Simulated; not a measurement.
p-channel MOS with a buried SiGe layer: buried and surface channels: one step of the calculation.

Gate, insulator, undoped silicon cap (tc), undoped SiGe layer (tw), n-type body with full ionisation. One permittivity for all semiconductor layers. u is the upward band bending at the top of the SiGe layer, where the buried holes p2 sit as a sheet; the surface holes p1 sit at the insulator. Each sheet is one two-dimensional band: p = D Vt ln(1 + exp(eta)), D = m m0 q/(pi hbar^2). E0 = Eg - Vt ln(Nc/Nd) is the height of the Fermi level above the valence edge in the neutral body. Cox = eps0 eox/tox.

Task. New u. Depletion below the SiGe: u - Vt = q Nd W^2/(2 eps0 eps_r) + q Nd W tw/(eps0 eps_r); N_dep = Nd W; eta2 = (u + kv x - Eq - E0)/Vt; us = u + q (N_dep + p2) tc/(eps0 eps_r); eta1 = (us - Eq - E0)/Vt; Vg = Vfb - us - q (N_dep + p1 + p2)/Cox. Newton step u(new) = u - (Vg(u) - Vg)/s, s = dVg/du by central differences over 1e-6 V.

Values chosen for this exercise; band and dielectric values close to those of silicon:

| symbol | value | unit | meaning |
|---|---|---|---|
| T | 350 | K | temperature |
| Eg | 1.11 | eV | band gap |
| eps_r | 11.7 |  | relative permittivity |
| Nc | 3.57e19 | cm^-3 | conduction-band density of states at T |
| eox | 7.59 |  | relative permittivity of the gate insulator (close to silicon nitride) |
| tox | 2.5 | nm | insulator thickness |
| Nd | 2.5e17 | cm^-3 | donor density of the body below the channel |
| Vfb | 0.65 | V | flat-band voltage |
| x | 0.26 |  | germanium fraction of the buried layer |
| kv | 0.79 | eV | valence-band offset per unit of x |
| tc | 4.8 | nm | silicon cap thickness |
| tw | 9.6 | nm | thickness of the SiGe layer |
| m1 | 0.49 | m0 | density-of-states mass of holes at the surface |
| m2 | 0.34 | m0 | density-of-states mass of holes in the SiGe |
| Eq | 0.04 | eV | quantisation energy, taken equal in both channels |
| Vg | -0.39 | V | gate voltage |

Constants: q = 1.602176634e-19 C, kB = 1.380649e-23 J/K, hbar = 1.054571817e-34 J s, m0 = 9.1093837015e-31 kg, Vt = kB T/q, eps0 = 8.8541878128e-14 F/cm where lengths are in cm. Results are converted to the units shown.

u at the start = 0.81 V

Wanted: W; N_dep; p2; us; p1; Vg(u); s; u after iteration 1.

Result.

W = 54.63 nm
N_dep = 1.366e12 cm^-2
p2 = 4.169e12 cm^-2
us = 1.221 V
p1 = 4.515e13 cm^-2
Vg(u) = -3.592 V
s = -106.0
u after iteration 1 = 0.7798 V

Range of the model: Fixed quantisation energies and sheet charges are rough: real levels rise with the field, and thin caps let the two channels merge.

Numbers from a small program (`OMP_NUM_THREADS=1 python calculate.py 2042154 2042155 out.jsonl`; about 0.02 s on one thread of a shared Intel Xeon 2.30GHz).
